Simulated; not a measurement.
## Interface traps by the conductance method, a continuum of levels: sensitivity to the trap density

MOS capacitor on an n-type substrate; psi is the band bending, negative in depletion; only majority carriers are counted. The traps exchange electrons with the conduction band; their admittance lies in parallel with Cd, and that pair in series with Cox and Rs. w = 2 pi f.

At the peak frequency, f = 319.80 Hz. Cox = 3.9 eps0/EOT, LD = sqrt(eps0 eps_r Vt/(q Nd)), u = psi/Vt, Cd = (eps0 eps_r/(sqrt(2) LD)) |exp(u) - 1|/sqrt(exp(u) - u - 1); ns = Nd exp(u); tau = 1/(sn vth ns), Cit = q Dit (Dit per eV). With x = w tau: Gp/w = Cit ln(1 + x^2)/(2 x), Cp = Cd + Cit arctan(x)/x. Z = Rs + 1/(i w Cox) + 1/(Gp + i w Cp); the bridge reads 1/Z = Gm + i w Cm. Ignoring Rs: Gp/w = w Cox^2 Gm/[Gm^2 + w^2 (Cox - Cm)^2].

Parameters, values chosen for the exercise; band and dielectric values close to those of silicon: temperature T = 200 K; relative permittivity eps_r = 11.9; donor density Nd = 2.6e15 cm^-3; equivalent oxide thickness EOT = 11 nm; band bending psi ps = -0.143 V; capture cross-section for electrons sn = 8.7e-17 cm^2; thermal velocity vth = 1.8e7 cm/s; series resistance times area Rs = 0 ohm cm^2.

Constants: q = 1.602176634e-19 C, kB = 1.380649e-23 J/K, Vt = kB T/q, eps0 = 8.8541878128e-14 F/cm where lengths are in cm. Results are converted to the units shown.

Sensitivity to the trap density:
```
Dit (cm^-2 eV^-1)  Cit/Cox  Gp/w (nF/cm^2)  Cm (nF/cm^2)  Gm/w (nF/cm^2)
9.3e10             0.04746           5.995         43.25           4.458
2.3e11              0.1174           14.83         52.38           10.31
5.8e11              0.2960           37.39         74.08           22.01
1.5e12              0.7656           96.70         120.2           38.27
3.6e12               1.837           232.1         183.7           44.65
9.1e12               4.644           586.6         246.5           33.85
2.3e13               11.74            1483         284.3           18.27
5.7e13               29.09            3675         301.5           8.396
```

Gp/w is proportional to Dit, while the reading Gm/w goes from 4.46 through a maximum of 44.7 (at Dit = 3.6e12 among the rows listed) to 8.40 nF/cm^2, as Dit^(0.93) between the first two rows and Dit^(-0.86) between the last two. Once Cit exceeds Cox the oxide limits the signal, and the extraction rests on the small difference Cox - Cm.

Computed by a small program: `OMP_NUM_THREADS=1 python calculate.py 2030151 2030152 out.jsonl`, one thread of a shared Intel Xeon 2.30GHz, about 0.01 s for the whole run.
